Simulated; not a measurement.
# Worked calculation: p-channel MOS with a buried SiGe layer: buried and surface channels

Computed by a small program: `OMP_NUM_THREADS=1 python calculate.py 2042031 2042032 out.jsonl`, one thread of a shared Intel Xeon 2.30GHz, about 0.02 s for the whole run. Printed values are rounded.

Gate, insulator, undoped silicon cap (tc), undoped SiGe layer (tw), n-type body with full ionisation. One permittivity for all semiconductor layers. u is the upward band bending at the top of the SiGe layer, where the buried holes p2 sit as a sheet; the surface holes p1 sit at the insulator. Each sheet is one two-dimensional band: p = D Vt ln(1 + exp(eta)), D = m m0 q/(pi hbar^2). E0 = Eg - Vt ln(Nc/Nd) is the height of the Fermi level above the valence edge in the neutral body. Cox = eps0 eox/tox.

Parameters, values chosen for the exercise; band and dielectric values close to those of silicon:
- T = 350 K (temperature)
- Eg = 1.1 eV (band gap)
- eps_r = 11.8 (relative permittivity)
- Nc = 3.47e19 cm^-3 (conduction-band density of states at T)
- eox = 3.9 (relative permittivity of the gate insulator (close to silicon dioxide))
- tox = 2.3 nm (insulator thickness)
- Nd = 6.4e16 cm^-3 (donor density of the body below the channel)
- Vfb = 0.31 V (flat-band voltage)
- x = 0.4 (germanium fraction of the buried layer)
- kv = 0.75 eV (valence-band offset per unit of x)
- tc = 4 nm (silicon cap thickness)
- tw = 8.5 nm (thickness of the SiGe layer)
- m1 = 0.45 m0 (density-of-states mass of holes at the surface)
- m2 = 0.21 m0 (density-of-states mass of holes in the SiGe)
- u1 = 85 cm^2/(V s) (hole mobility at the surface)
- u2 = 210 cm^2/(V s) (hole mobility in the SiGe)
- Eq = 0.06 eV (quantisation energy, taken equal in both channels)
- Vg = -0.88 V (gate voltage)

Constants: q = 1.602176634e-19 C, kB = 1.380649e-23 J/K, hbar = 1.054571817e-34 J s, m0 = 9.1093837015e-31 kg, Vt = kB T/q, eps0 = 8.8541878128e-14 F/cm where lengths are in cm. Results are converted to the units shown.

Range of the model: Fixed quantisation energies and sheet charges are rough: real levels rise with the field, and thin caps let the two channels merge.

## Starting value

u = 0.66 V.

u at the start = 0.66 V

## Iteration 1: new u

Depletion below the SiGe: u - Vt = q Nd W^2/(2 eps0 eps_r) + q Nd W tw/(eps0 eps_r); N_dep = Nd W; eta2 = (u + kv x - Eq - E0)/Vt; us = u + q (N_dep + p2) tc/(eps0 eps_r); eta1 = (us - Eq - E0)/Vt; Vg = Vfb - us - q (N_dep + p1 + p2)/Cox. Newton step u(new) = u - (Vg(u) - Vg)/s, s = dVg/du by central differences over 1e-6 V.

W = 105.111 nm
N_dep = 6.72708e11 cm^-2
p2 = 1.42710e12 cm^-2
us = 0.788801 V
p1 = 1.38721e10 cm^-2
Vg(u) = -0.704363 V
s = -7.40315
u after iteration 1 = 0.683725 V

## Iteration 2: new u

As before.

W = 107.219 nm
N_dep = 6.86200e11 cm^-2
p2 = 2.49738e12 cm^-2
us = 0.879003 V
p1 = 2.69866e11 cm^-2
Vg(u) = -0.937537 V
s = -14.1306
u after iteration 2 = 0.679653 V

## Iteration 3: new u

As before.

W = 106.860 nm
N_dep = 6.83902e11 cm^-2
p2 = 2.28495e12 cm^-2
us = 0.861761 V
p1 = 1.53934e11 cm^-2
Vg(u) = -0.885009 V
s = -11.8496
u after iteration 3 = 0.679230 V

## Course of the iteration

Stop when the step is below 1e-10 V, or after 40 iterations.

Course of the iteration:
```
iteration	u before the step (V)	step (V)
1	0.66	0.0237
2	0.683725	-4.07e-3
3	0.679653	-4.23e-4
4	0.679230	-3.32e-6
5	0.679227	-1.99e-10
6	0.679227	0
```

Converged in 6 iterations.

## Hole sheets and mean mobility

converged u = 0.679227 V

Depletion below the SiGe: u - Vt = q Nd W^2/(2 eps0 eps_r) + q Nd W tw/(eps0 eps_r); N_dep = Nd W; eta2 = (u + kv x - Eq - E0)/Vt; us = u + q (N_dep + p2) tc/(eps0 eps_r); eta1 = (us - Eq - E0)/Vt; Vg = Vfb - us - q (N_dep + p1 + p2)/Cox. Share p2/(p1 + p2); mean mobility (u1 p1 + u2 p2)/(p1 + p2); field in the cap q (N_dep + p2)/(eps0 eps_r).

p2 = 2.26340e12 cm^-2
p1 = 1.45307e11 cm^-2
share in the SiGe = 93.9675 %
mean mobility = 202.459 cm^2/(V s)
field in the cap = 0.451928 MV/cm
drop across the cap = 0.180771 V

The drop across the cap is 0.603 of the offset kv x = 0.300 eV, so the surface is the shallower well for holes.
